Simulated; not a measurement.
Inside a calculation. Model: low-temperature mobility of a two-dimensional electron gas with static screening. Computed by a small Python program that keeps every step. Command: `OMP_NUM_THREADS=1 python calculate.py 3026605 3026606 out.jsonl twodeg walk`. One thread of a shared host (Intel(R) Xeon(R) Processor @ 2.30GHz), about 0.02 s of CPU time with the checks. Intermediate numbers are printed to about 5 digits and carried at full precision; extremes and crossings named in words are read from the listed rows.

One subband is filled, the gas is degenerate and scatters at the Fermi circle; one permittivity serves on both sides of the interface. All formulas are in SI units, masses times m_0. Piezoelectric and polar phonons are left out, and n_s is taken as set by a gate, independent of N_i.

Inputs (values chosen for the exercise, modelled on a GaN heterojunction): in-plane mass m = 0.203 m_0; mass across the layer m_z = 0.192 m_0; permittivity eps = 9.66; valley degeneracy g_v = 1; sheet density n_s = 4.5e+12 1/cm^2; depletion charge N_d = 2.5e+10 1/cm^2; roughness height Delta = 0.78 nm; correlation length Lambda = 3.1 nm; remote charge density N_i = 4.7e+10 1/cm^2; distance d of the charges from the interface = 34 nm; density rho = 6150 kg/m^3; sound velocity v_l = 8130 m/s; deformation potential D_A = 9.1 eV; temperature T = 10 K.

Wave function: Fang-Howard. Roughness spectrum: Gaussian.

Constants: m_0 = 9.1093837015e-31 kg; e = 1.602176634e-19 C; eps_0 = 8.8541878128e-12 F/m; hbar = 1.054571817e-34 J s; k_B = 1.380649e-23 J/K.

## Fermi circle, screening and layer thickness

k_F = sqrt(2 pi n_s/g_v); E_F = hbar^2 k_F^2/(2 m); q_TF = g_v m e^2/(2 pi eps eps_0 hbar^2); Fang-Howard parameter b = [12 m_z e^2 (N_d + 11 n_s/32)/(eps eps_0 hbar^2)]^(1/3), mean depth 3/b; effective field F = e (N_d + n_s/2)/(eps eps_0).

k_F = 0.53174 1/nm

E_F = 53.066 meV

q_TF = 0.79423 1/nm

b = 0.96201 1/nm

mean depth = 3.1185 nm

effective field F = 0.42615 MV/cm

q_TF/(2 k_F) = 0.75: screening is weak for back-scattering.

## The integrands at a few angles

Form factors with u = q/b: screening G(q) = [1 + 9u/8 + 3u^2/8]/(1 + u)^3, remote charge P(q) = exp(-q d)/(1 + u)^3. Dielectric function eps(q) = 1 + q_TF G(q)/q, with q = 2 k_F sin(theta/2). Roughness: <|U|^2> = (e F)^2 S(q), S = pi Delta^2 Lambda^2 exp(-q^2 Lambda^2/4). Remote charges: <|U|^2> = N_i [e^2 P(q)/(2 eps eps_0 q)]^2. The last two columns are (m/(pi hbar^3)) <|U|^2>/eps(q)^2.

Integrands (1e9/(s rad)):
```
theta (degrees)  q (1/nm)        G  eps(q)  roughness  remote charges
5                  0.0464  0.91610  16.685      153.6      2.8518e+01
15                 0.1388  0.78095   5.468     1372.2      3.2665e-02
30                 0.2752  0.63580   2.835     4458.4      1.4339e-06
60                 0.5317  0.46383   1.693     7603.2      9.2640e-15
90                 0.7520  0.37281   1.394     5686.3      9.3693e-22
135                0.9825  0.30758   1.249     2710.9      4.9894e-29
180                1.0635  0.28948   1.216     1919.4      1.4295e-31
```

## Interface roughness

1/tau_t = (m/(pi hbar^3)) int_0^pi (1 - cos theta) <|U|^2>/eps(q)^2 dtheta; the quantum rate 1/tau_q drops the factor (1 - cos theta); 200 Gauss-Legendre points in s with theta = pi s^2, s from 0 to 1; mu = e tau_t/m.

tau_t, roughness = 0.089468 ps

tau_q, roughness = 0.078375 ps

roughness mobility = 775.16 cm^2/(V s)

tau_t/tau_q, roughness = 1.1415

k_F Lambda = 1.65.

## Remote charges

The formulas are those given above.

tau_t, charges = 69375 ps

tau_q, charges = 46.045 ps

remote-charge mobility = 6.0108e+08 cm^2/(V s)

tau_t/tau_q, charges = 1506.7

With D = d + 3/b = 37.1 nm, k_F D = 19.74 and q_TF D = 29.48. When both are large, only small angles survive the factor exp(-2 q D) and tau_t/tau_q tends to (2 k_F D)^2, here 1560, close to the computed ratio.

## Acoustic phonons

Unscreened deformation potential in equipartition: 1/tau = m D_A^2 k_B T I/(rho v_l^2 hbar^3), I = int |psi|^4 dz = 3 b/16 for the Fang-Howard function (used for both wave-function options); mu = e tau/m. Bloch-Grueneisen temperature T_BG = 2 hbar v_l k_F/k_B.

acoustic mobility = 4.2195e+05 cm^2/(V s)

T_BG = 66.040 K

Caution: T is below the Bloch-Grueneisen temperature T_BG, so equipartition fails: the acoustic mobility is only a lower bound and the acoustic share of 1/mu is overstated.

## All together

At the Fermi circle the rates add, so 1/mu is the sum; sheet resistance 1/(n_s e mu); mean free path hbar k_F mu/e; the quantum time adds the rates 1/tau_q, with the isotropic acoustic rate e/(m mu).

Mobilities:
```
process           mu (cm^2/(V s))  share of 1/mu (%)
roughness                  775.16             99.816
remote charges         6.0108e+08         1.2873e-04
acoustic phonons       4.2195e+05            0.18337
```

mobility mu = 773.74 cm^2/(V s)

sheet resistance = 1792.6 ohm

mean free path = 27.081 nm

Dingle ratio tau_t/tau_q = 1.1432

The largest single share of 1/mu (100 %) belongs to roughness: the field presses the gas against the interface, and the rate goes as F^2. The Dingle ratio of 1.14 marks mostly large-angle scattering.

Checks made by the program: angular integral against adaptive quadrature (relative difference below 1e-10).
